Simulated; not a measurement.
Worked calculation: gas equilibrium in the Si-H-Cl system over solid silicon: deposition, etching and selectivity. Computed by a small Python program that keeps every step. Command: `OMP_NUM_THREADS=1 python calculate.py 3007117 3007118 out.jsonl sicl walk`. One thread of a shared host (Intel(R) Xeon(R) Processor @ 2.30GHz), about 0.2 s of CPU time with the checks. Intermediate numbers are printed to about 6 digits and carried at full precision; extremes and crossings named in words are read from the listed rows.

Ideal gas over pure silicon; species H2, HCl, SiCl4, SiHCl3, SiH2Cl2, SiCl2; Cl2 and SiH4 are negligible. Pressures in bar.

Inputs (values chosen for the exercise, modelled on the Si-H-Cl system):

| quantity | value | unit |
|---|---|---|
| temperature T | 1280 | K |
| pressure p | 0.03 | bar |
| source per H2 in the feed y_s | 0.0014 | - |
| HCl per H2 in the feed y_h | 0.0011 | - |
| start: log10 p(HCl)/bar | -3 | - |
| largest number of steps | 60 | - |

Silicon source: SiCl4.

dH of formation from Si, H2, Cl2 (kJ/mol): HCl -94.76, SiCl4 -663.8, SiHCl3 -496.9, SiH2Cl2 -325.3, SiCl2 -170

dS of formation (J/(mol K)): HCl 6.08, SiCl4 -130, SiHCl3 -106, SiH2Cl2 -92.5, SiCl2 36

Constants: R = 8.314462618 J/(mol K).

## Equilibrium constants

K_i = exp[-(dH_i - T dS_i)/(R T)]. Eliminating Cl2 with HCl, a species SiH_a Cl_c has p = K_i K_HCl^(-c) p(HCl)^c p(H2)^((a - c)/2) =: Q_i p(HCl)^c p(H2)^((a - c)/2).

log10 K_i: HCl 4.1845, SiCl4 20.2977, SiHCl3 14.7405, SiH2Cl2 8.4431, SiCl2 8.8177

log10 Q_i: SiCl4 3.55966, SiHCl3 2.18699, SiH2Cl2 0.07407, SiCl2 0.44869

## Ratios in the feed

Per H2: Cl = 4 y_s + y_h, H = 2 + y_h, Si = y_s. Cl/H is conserved; Si/Cl is not.

Cl/H = 0.00334816

Si/Cl in the feed = 0.208955

## Solving for the gas

Two unknowns: for a trial p(HCl), p(H2) follows from the sum of pressures = p; the residual is r = log10[(sum c p)/(2 p(H2) + sum a p)] - log10(Cl/H), the sums running over all species with c chlorine and a hydrogen atoms, HCl included. Newton steps in log10 p(HCl) with a backward difference of 1e-6; where no p(H2) fits (a dash) the trial is lowered by 0.5 and later steps stay below it, by halving; the larger root for p(H2) is taken; stop at |r| < 1e-10.

Iteration:

| step | log10 p(HCl) | p(H2) (bar) | residual r |
|---|---|---|---|
| 1 | -3.00000 | 0.0288919 | 7.95868e-01 |
| 2 | -3.63086 | 0.0297607 | 8.74006e-02 |
| 3 | -3.71413 | 0.0298033 | 3.84212e-04 |
| 4 | -3.71450 | 0.0298034 | 6.55163e-09 |
| 5 | -3.71450 | 0.0298034 | 0 |

partial pressures (bar): H2 0.0298034, HCl 1.92976e-04, SiCl4 5.66412e-09, SiHCl3 3.70877e-08, SiH2Cl2 4.41650e-08, SiCl2 3.51095e-06

converged (1 yes, 0 no) = 1

The main silicon carrier is SiCl2, with 98 % of the gaseous silicon.

## Deposition or etching

(Si/Cl) in equilibrium = sum of silicon species/(sum c p). Yield = 1 - (Si/Cl)eq/(Si/Cl)feed: positive for deposition, negative for etching. The feed is at the boundary when y_s/(Cl per H2) equals the equilibrium ratio.

Si/Cl in equilibrium = 0.0179696

equilibrium yield = 0.914003

share of chlorine as HCl = 0.963819

Up to 91 % of the silicon fed can deposit.

## Temperature

The formulas are those given above.

Shares of the gaseous silicon, Si/Cl and yield (1 - (Si/Cl)eq/(Si/Cl)feed):

| T (K) | SiCl4 | SiHCl3 | SiH2Cl2 | SiCl2 | Si/Cl | yield |
|---|---|---|---|---|---|---|
| 900 | 0.504563 | 0.430674 | 0.0554822 | 0.009280 | 0.167682 | 0.197524 |
| 1000 | 0.367870 | 0.437166 | 0.0834923 | 0.111472 | 0.064215 | 0.692686 |
| 1100 | 0.100508 | 0.220465 | 0.0818173 | 0.597210 | 0.021083 | 0.899104 |
| 1200 | 0.009987 | 0.041562 | 0.0305453 | 0.917906 | 0.016949 | 0.918888 |
| 1300 | 0.001019 | 0.007409 | 0.0098659 | 0.981707 | 0.018347 | 0.912195 |
| 1400 | 0.000137 | 0.001612 | 0.0035821 | 0.994669 | 0.020429 | 0.902232 |
| 1500 | 0.000024 | 0.000426 | 0.0014769 | 0.998073 | 0.022566 | 0.892005 |
| 1600 | 0.000005 | 0.000133 | 0.0006789 | 0.999183 | 0.024642 | 0.882071 |

Si/Cl in equilibrium is least among these rows at 1200 K (0.0169), where the yield peaks at 0.919. On the cool side the chlorosilanes are stable and hold silicon; on the hot side SiCl2, favoured by entropy, takes it back (0.9 % of the gaseous silicon at 900 K, 99.9 % at 1600 K).

## Source concentration

No added HCl in this table; deposit per H2 = y_s x yield.

At T and p:

| y_s | Cl/H | Si/Cl | yield | deposit per H2 |
|---|---|---|---|---|
| 0.001 | 0.002 | 0.010982 | 0.956073 | 0.0009561 |
| 0.003 | 0.006 | 0.030865 | 0.876540 | 0.0026296 |
| 0.01 | 0.02 | 0.084958 | 0.660168 | 0.0066017 |
| 0.03 | 0.06 | 0.167270 | 0.330919 | 0.0099276 |
| 0.06 | 0.12 | 0.214987 | 0.140050 | 0.0084030 |
| 0.1 | 0.2 | 0.240202 | 0.039192 | 0.0039192 |
| 0.2 | 0.4 | 0.261310 | -0.045240 | -0.0090481 |
| 0.35 | 0.7 | 0.270411 | -0.081645 | -0.0285758 |

The yield falls from 0.956 to -0.082 as the chlorine content rises, because the chlorides go as higher powers of p(HCl). The deposit per H2 peaks at y_s = 0.03 and turns to etching in the last rows.

Checks made by the program: sum of pressures and Cl/H (relative difference below 1e-10).
